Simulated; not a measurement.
Inside a calculation. Model: diffusion-limited precipitation (Ham) of oxygen in silicon, with curvature and internal gettering. Computed by a small Python program that keeps every step. Command: `OMP_NUM_THREADS=1 python calculate.py 3018821 3018822 out.jsonl oxyprecip walk`. One thread of a shared host (Intel(R) Xeon(R) Processor @ 2.30GHz), about 0.03 s of CPU time with the checks. Intermediate numbers are printed to about 7 digits and carried at full precision; extremes and crossings named in words are read from the listed rows.

N equal spheres grow from a supersaturated solution; each draws the steady flux of an isolated sphere, and the matrix concentration C falls as they grow.

Inputs (values chosen for the exercise, modelled on interstitial oxygen and iron in Czochralski silicon):
```
quantity                                 value    unit
oxygen concentration C0                5.5e+17  1/cm^3
solubility prefactor                   7.3e+22  1/cm^3
solubility energy                         1.52      eV
diffusion prefactor                       0.11  cm^2/s
diffusion energy                          2.51      eV
oxygen density in the precipitate C_p  4.6e+22  1/cm^3
interface energy gamma                    0.57   J/m^2
precipitate density N                  1.2e+08  1/cm^3
starting radius r0                         2.8      nm
temperature T                             1100       C
time t                                     1.3       h
metal diffusion prefactor               0.0011  cm^2/s
metal diffusion energy                   0.661      eV
gettering temperature T_g                  500       C
```

Constants: k_B = 8.617333262e-05 eV/K; k_B = 1.380649e-23 J/K.

## Solubility, diffusivity and critical radius

C* and D are prefactor x exp(-energy/(k_B T)); S = C0/C*; capillary length l = 2 gamma/(C_p k_B T); critical radius r_c = l/ln S (strain ignored). Temperatures in kelvin are T(C) + 273.15.

solubility C* = 1.925623e+17 1/cm^3

diffusivity D = 6.747020e-11 cm^2/s

supersaturation S = 2.856219

capillary length l = 1.307211 nm

critical radius r_c = 1.245558 nm

r0 is 2.25 times r_c, so the particles grow.

## Ham scales

Final radius without curvature: r_f = (r0^3 + 3 (C0 - C*)/(4 pi N C_p))^(1/3); time constant tau = 1/(4 pi N D r_f). Early law: r^2 = r0^2 + 2 D t (C0 - C*)/C_p.

final radius r_f = 249.1100 nm

time constant tau = 109.5982 h

radius from the early law = 22.32837 nm

## Growth for the time t

dr/dt = D (C - C* exp(l/r))/(C_p r), C = C0 - (4 pi/3) N C_p (r^3 - r0^3), integrated adaptively (tolerance 1e-10); oxygen precipitated = C0 - C, its share of the excess = (C0 - C)/(C0 - C*).

radius r = 21.61028 nm

oxygen precipitated = 2.328431e+14 1/cm^3

share of the excess precipitated = 6.514227e-04

t/tau = 0.0119: depletion is not yet felt.

## Full kinetics against the limiting laws

Share precipitated = (4 pi/3) N C_p (r^3 - r0^3)/(C0 - C*). Early law as above; Avrami form 1 - exp(-(2t/(3 tau))^(3/2)), which has the early slope for r0 = 0; late law 1 - share proportional to exp(-t/tau). Early-law shares above 1 are formal, as that law ignores depletion.

Course of precipitation:
```
t/tau     t (h)    r (nm)   share, full  share, early law  share, Avrami
0.03     3.2879   34.5969  2.677374e-03      2.853848e-03   2.824431e-03
0.10    10.9598   63.4411  1.651590e-02      1.726078e-02   1.706596e-02
0.20    21.9196   89.4243  4.625729e-02      4.875421e-02   4.752027e-02
0.40    43.8393  124.5805  1.250755e-01      1.378024e-01   1.286452e-01
0.70    76.7187  159.5999  2.629802e-01      3.189218e-01   2.729747e-01
1.00   109.5982  183.5936  4.003117e-01      5.444840e-01   4.197702e-01
1.50   164.3973  209.5920  5.955939e-01      1.000187e+00   6.321206e-01
2.00   219.1963  225.0938  7.377637e-01      1.539817e+00   7.855333e-01
3.00   328.7945  240.1205  8.956009e-01      2.828692e+00   9.408943e-01
4.00   438.3927  245.6482  9.588871e-01      4.354953e+00   9.871530e-01
```

The share grows as t^1.49 between the second and third rows (3/2 for negligible r0). The early law is within 10 % in 3 of the 10 rows. Between the last rows 1 - share decays at a rate 0.93/tau (1/tau in the late limit without curvature). The Avrami form gives 0.632 against 0.596 at 1.5 tau and 0.987 against 0.959 at 4 tau; its exponent keeps growing as t^(3/2), and it leaves out the curvature that keeps some oxygen in solution.

## Gettering of a fast metal

The precipitates act as perfect sinks: tau_g = 1/(4 pi N r D_m) with r after the time t, D_m = prefactor x exp(-energy/(k_B T_g)); mean spacing N^(-1/3).

metal diffusivity D_m = 5.403364e-08 cm^2/s

gettering time tau_g = 5679.161 s

mean spacing = 20.27401 um

Caution: one size class, no nucleation, no strain and no self-interstitials: real distributions coarsen, and the sinks work only while the metal is supersaturated.

Checks made by the program: integration without curvature against Ham's closed form (relative difference 2e-10).
